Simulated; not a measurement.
# Capacitances from the charging energies

Question. A double dot with total capacitances C1, C2 and mutual capacitance Cm has EC1 = q^2 C2/(C1 C2 - Cm^2), EC2 = q^2 C1/(C1 C2 - Cm^2), ECm = q^2 Cm/(C1 C2 - Cm^2). Find C1, C2 and Cm.

Constants: q = 1.602176634e-19 C. Results are converted to the units shown.

EC1, EC2 and ECm (meV): [1.6806049, 1.7126164, 0.56020162]

Answer. The capacitance matrix is q^2 times the inverse of the energy matrix.

C1 = 107 aF
C2 = 105 aF
Cm = 35.0 aF

Numbers from a small program (`OMP_NUM_THREADS=1 python calculate.py 2470036 2470037 out.jsonl`; about 0.01 s on one thread of a shared Intel Xeon 2.30GHz).
